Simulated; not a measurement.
Ellingham lines: oxide stability, oxygen pressures, gas ratios and reactions at interfaces: one step, computed by a small program.

dG = dH - T dS with constant dH and dS, pure solids at unit activity unless said otherwise, pressures in bar. The gas reaction is 2 H2 + O2 -> 2 H2O. Melting, changes of phase, lower oxides and carbides, which would bend or add lines, are left out.

Problem. The gas buffer. log10 p(O2) of the gas = dG_gas/(R T ln 10) - 2 log10(ratio); an oxide is in equilibrium with the ratio log10 r* = (dG_gas - dG_oxide)/(2 R T ln 10).

Inputs (values chosen for the exercise, modelled on Al2O3 (oxide 1) and SiO2 (oxide 2)):
```
quantity                                     value       unit
dH of the gas reaction                        -492  kJ/mol O2
dS of the gas reaction                        -110  J/(mol K)
temperature T                                  950          K
gas ratio supplied, reducing over oxidising   3500          -
```

Reactions per mole of O2: 4/3 Al + O2 -> oxide 1; Si + O2 -> oxide 2. Gas buffer: H2/H2O.

dG of oxide 1 = -920.3 kJ/mol O2

dG of oxide 2 = -733.6 kJ/mol O2

Constants: R = 8.314462618 J/(mol K).

Give: dG of the gas reaction; log10 p(O2) of the gas; log10 r* of oxide 1; log10 r* of oxide 2.

Solution.

dG of the gas reaction = -387.5 kJ/mol O2

log10 p(O2) of the gas = -28.39

log10 r* of oxide 1 = 14.65

log10 r* of oxide 2 = 9.515
